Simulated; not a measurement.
Inside a calculation. Model: diffusion-limited precipitation (Ham) of oxygen in silicon, with curvature and internal gettering. Computed by a small Python program that keeps every step. Command: `OMP_NUM_THREADS=1 python calculate.py 3026074 3026075 out.jsonl oxyprecip walk`. One thread of a shared host (Intel(R) Xeon(R) Processor @ 2.30GHz), about 0.02 s of CPU time with the checks. Intermediate numbers are printed to about 6 digits and carried at full precision; extremes and crossings named in words are read from the listed rows.

N equal spheres grow from a supersaturated solution; each draws the steady flux of an isolated sphere, and the matrix concentration C falls as they grow.

Inputs (values chosen for the exercise, modelled on interstitial oxygen and iron in Czochralski silicon): oxygen concentration C0 = 7e+17 1/cm^3; solubility prefactor = 8.5e+22 1/cm^3; solubility energy = 1.53 eV; diffusion prefactor = 0.11 cm^2/s; diffusion energy = 2.54 eV; oxygen density in the precipitate C_p = 4.6e+22 1/cm^3; interface energy gamma = 0.42 J/m^2; precipitate density N = 6.2e+09 1/cm^3; starting radius r0 = 1.6 nm; temperature T = 1000 C; time t = 49 h; metal diffusion prefactor = 0.0012 cm^2/s; metal diffusion energy = 0.665 eV; gettering temperature T_g = 300 C.

Constants: k_B = 8.617333262e-05 eV/K; k_B = 1.380649e-23 J/K.

## Solubility, diffusivity and critical radius

C* and D are prefactor x exp(-energy/(k_B T)); S = C0/C*; capillary length l = 2 gamma/(C_p k_B T); critical radius r_c = l/ln S (strain ignored). Temperatures in kelvin are T(C) + 273.15.

solubility C* = 7.46272e+16 1/cm^3

diffusivity D = 9.70007e-12 cm^2/s

supersaturation S = 9.37996

capillary length l = 1.03886 nm

critical radius r_c = 0.464074 nm

r0 is 3.45 times r_c, so the particles grow.

## Ham scales

Final radius without curvature: r_f = (r0^3 + 3 (C0 - C*)/(4 pi N C_p))^(1/3); time constant tau = 1/(4 pi N D r_f). Early law: r^2 = r0^2 + 2 D t (C0 - C*)/C_p.

final radius r_f = 80.5938 nm

time constant tau = 45.6057 h

radius from the early law = 68.2279 nm

## Growth for the time t

dr/dt = D (C - C* exp(l/r))/(C_p r), C = C0 - (4 pi/3) N C_p (r^3 - r0^3), integrated adaptively (tolerance 1e-10); oxygen precipitated = C0 - C, its share of the excess = (C0 - C)/(C0 - C*).

radius r = 61.0387 nm

oxygen precipitated = 2.71673e+17 1/cm^3

share of the excess precipitated = 0.434418

t/tau = 1.07: depletion slows the growth.

## Full kinetics against the limiting laws

Share precipitated = (4 pi/3) N C_p (r^3 - r0^3)/(C0 - C*). Early law as above; Avrami form 1 - exp(-(2t/(3 tau))^(3/2)), which has the early slope for r0 = 0; late law 1 - share proportional to exp(-t/tau). Early-law shares above 1 are formal, as that law ignores depletion.

Course of precipitation:
```
t/tau    t (h)   r (nm)  share, full  share, early law  share, Avrami
0.03     1.368  11.3810  2.80820e-03       2.90461e-03    2.82443e-03
0.10     4.561  20.6743  1.68730e-02       1.73582e-02    1.70660e-02
0.20     9.121  29.0649  4.68956e-02       4.88945e-02    4.75203e-02
0.40    18.242  40.4238  1.26178e-01       1.38003e-01    1.28645e-01
0.70    31.924  51.7386  2.64564e-01       3.19189e-01    2.72975e-01
1.00    45.606  59.4891  4.02163e-01       5.44804e-01    4.19770e-01
1.50    68.409  67.8838  5.97574e-01       1.00058e+00    6.32121e-01
2.00    91.211  72.8867  7.39672e-01       1.54027e+00    7.85533e-01
3.00   136.817  77.7330  8.97246e-01       2.82924e+00    9.40894e-01
4.00   182.423  79.5141  9.60347e-01       4.35559e+00    9.87153e-01
```

The share grows as t^1.47 between the second and third rows (3/2 for negligible r0). The early law is within 10 % in 4 of the 10 rows. Between the last rows 1 - share decays at a rate 0.95/tau (1/tau in the late limit without curvature). The Avrami form gives 0.632 against 0.598 at 1.5 tau and 0.987 against 0.960 at 4 tau; its exponent keeps growing as t^(3/2), and it leaves out the curvature that keeps some oxygen in solution.

## Gettering of a fast metal

The precipitates act as perfect sinks: tau_g = 1/(4 pi N r D_m) with r after the time t, D_m = prefactor x exp(-energy/(k_B T_g)); mean spacing N^(-1/3).

metal diffusivity D_m = 1.70512e-09 cm^2/s

gettering time tau_g = 1233.21 s

mean spacing = 5.44339 um

Caution: one size class, no nucleation, no strain and no self-interstitials: real distributions coarsen, and the sinks work only while the metal is supersaturated.

Checks made by the program: integration without curvature against Ham's closed form (relative difference 2e-10).
